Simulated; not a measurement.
What moves the results: six-band k.p model of the valence band of a wurtzite crystal. A value that a table varies takes the place of the one given here.

At k = 0: E1 = D1c + D2c + Te + Le (pure HH); E2, E3 = Le + u +/- sqrt(u^2 + 2 D3c^2), u = (D1c - D2c + Te)/2, D1c = Dcr, D2c = D3c = Dso/3. The weight of LH in state 2 is fL = (E2 - Le)^2/((E2 - Le)^2 + 2 D3c^2). Relative strengths of transitions to the conduction band: for E perpendicular to c (TE) 1/2, fL/2, (1 - fL)/2; for E along c (TM) 0, 1 - fL, fL, with one momentum element for both directions.

Strain of a c-plane layer: exx = eyy = e_par, ezz = -2 (C13/C33) e_par; Le = D1 ezz + D2 (exx + eyy), Te = D3 ezz + D4 (exx + eyy).

Conduction edge: Ec = (top of the unstrained valence band) + Eg + (a1 + D1) ezz + (a2 + D2)(exx + eyy).
Constants: kB = 8.617333262e-05 eV/K.

Inputs chosen for the exercise (near those of AlN; shifted at random, so the results belong to these values and not to a real crystal):

| symbol | value | unit | meaning |
|---|---|---|---|
| Dcr | -0.1693 | eV | crystal-field splitting |
| Dso | 0.0193 | eV | spin-orbit splitting |
| Eg | 6.322 | eV | direct gap at Gamma from the top of the unstrained valence band |
| a1 | -3.44 | eV | gap potential along c |
| a2 | -12.3 | eV | gap potential in the plane |
| D1 | -17.47 | eV |  |
| D2 | 7.82 | eV |  |
| D3 | 9.21 | eV |  |
| D4 | -3.87 | eV |  |
| C13 | 113 | GPa |  |
| C33 | 372 | GPa |  |
| T | 300 | K | temperature |
| e_par | -0.0056 |  | exx = eyy of a c-plane layer |

## Strain and the order of the valence edges

Edges from the unstrained top. Degree of polarisation (TE - TM)/(TE + TM), each state weighted by exp(E/kT) alone (equal densities of states).

Results:

| e_par (%) | E1 (meV) | E2 (meV) | E3 (meV) | fL | lowest transition (eV) | polarisation |
|---|---|---|---|---|---|---|
| -1.20 | -318.4 | -311.3 | -335.4 | 0.173 | 6.5884 | -0.173 |
| -0.90 | -279.6 | -235.3 | -293.9 | 0.025 | 6.5236 | -0.729 |
| -0.60 | -240.8 | -157.1 | -254.6 | 0.009 | 6.4567 | -0.931 |
| -0.30 | -202.1 | -78.6 | -215.6 | 0.004 | 6.3894 | -0.982 |
| 0.00 | -163.3 | 0.0 | -176.7 | 0.003 | 6.3220 | -0.994 |
| 0.30 | -124.6 | 78.7 | -137.8 | 0.002 | 6.2546 | -0.998 |
| 0.60 | -85.8 | 157.4 | -99.0 | 0.001 | 6.1871 | -0.999 |
| 0.90 | -47.1 | 236.1 | -60.2 | 0.001 | 6.1196 | -0.999 |
| 1.20 | -8.3 | 314.8 | -21.4 | 0.001 | 6.0521 | -0.999 |

What does this show, and why?

E1 = E2 requires Dcr + Te = 0, which here falls at e_par = -1.27 %, outside the sweep, so state 2 stays on top. The polarisation goes from -0.17 to -1.00; the lowest transition moves by -223 meV per 1 % on average.

## Crystal field against spin-orbit coupling

No strain; Dcr is varied.

Results:

| Dcr (meV) | Dcr/Dso | E1 (meV) | E2 (meV) | E3 (meV) | E1 - E2 (meV) | E1 - E3 (meV) | fL |
|---|---|---|---|---|---|---|---|
| -51.5 | -2.67 | -45.1 | 1.4 | -59.3 | -46.5 | 14.3 | 0.023 |
| -25.7 | -1.33 | -19.3 | 2.4 | -34.5 | -21.7 | 15.3 | 0.065 |
| -12.9 | -0.67 | -6.5 | 3.6 | -22.9 | -10.1 | 16.5 | 0.136 |
| -6.4 | -0.33 | 0.0 | 4.7 | -17.5 | -4.7 | 17.6 | 0.212 |
| 0.0 | 0.00 | 6.4 | 6.4 | -12.9 | 0.0 | 19.3 | 0.333 |
| 6.4 | 0.33 | 12.8 | 9.1 | -9.1 | 3.8 | 21.9 | 0.499 |
| 12.9 | 0.67 | 19.3 | 12.9 | -6.4 | 6.4 | 25.8 | 0.667 |
| 25.7 | 1.33 | 32.1 | 22.9 | -3.6 | 9.2 | 35.8 | 0.864 |
| 51.5 | 2.67 | 57.9 | 46.8 | -1.8 | 11.1 | 59.7 | 0.964 |

How do the results move?

At Dcr = 0 the cubic pattern returns: E1 = E2, E3 lies Dso = 19.3 meV lower and fL = 0.333 (1/3). For large positive Dcr, E1 - E2 tends to 2 Dso/3 = 12.9 meV (last row 11.1) and state 2 turns LH-like; for negative Dcr state 2 rises to the top and turns CH-like (98 % in the first row). In every row the two splittings add up to Dcr + Dso and multiply to (2/3) Dcr Dso.

## What each parameter does

Splittings at k = 0 under the strain, fL and the lowest transition. Each row changes one parameter from the base and keeps the others.

Results:

| case | E1 - E2 (meV) | E1 - E3 (meV) | fL | lowest transition (eV) |
|---|---|---|---|---|
| base | -89.00 | 13.68 | 0.0079 | 6.4477 |
| D3 = 7.368 eV | -95.22 | 13.63 | 0.0070 | 6.4478 |
| C13 = 90.4 GPa | -95.22 | 13.63 | 0.0070 | 6.4501 |
| D2 = 9.384 eV | -89.00 | 13.68 | 0.0079 | 6.4477 |
| e_par = -0.00448 | -103.83 | 13.58 | 0.0060 | 6.4226 |
| D1 = -13.976 eV | -89.00 | 13.68 | 0.0079 | 6.4477 |
| Dcr = -0.20316 eV | -122.66 | 13.48 | 0.0045 | 6.4478 |
| a1 = -2.752 eV | -89.00 | 13.68 | 0.0079 | 6.4501 |
| a2 = -14.76 eV | -89.00 | 13.68 | 0.0079 | 6.4753 |

How do the results move?

The largest shifts from the base row, up to three for each result and ties (the steps differ in size, so this ranks the rows, not the parameters). E1 - E2 (meV): Dcr -33.66, e_par -14.83, D3 -6.22, C13 -6.22; unchanged at the printed digits by D2, D1, a1 and a2. E1 - E3 (meV): Dcr -0.20, e_par -0.10, D3 -0.05, C13 -0.05; unchanged at the printed digits by D2, D1, a1 and a2. fL: Dcr -0.0034, e_par -0.0019, D3 -0.0009, C13 -0.0009; unchanged at the printed digits by D2, D1, a1 and a2. lowest transition (eV): a2 +0.0276, e_par -0.0251, C13 +0.0024; unchanged at the printed digits by D2 and D1. D1 and D2 shift all valence edges and the conduction edge alike, so they drop out of splittings and transitions.

(a small program, `OMP_NUM_THREADS=1 python calculate.py 1081218 1081219 out.jsonl`, Intel(R) Xeon(R) Processor @ 2.30GHz, 1 thread, shared host, about 0.01 s.)
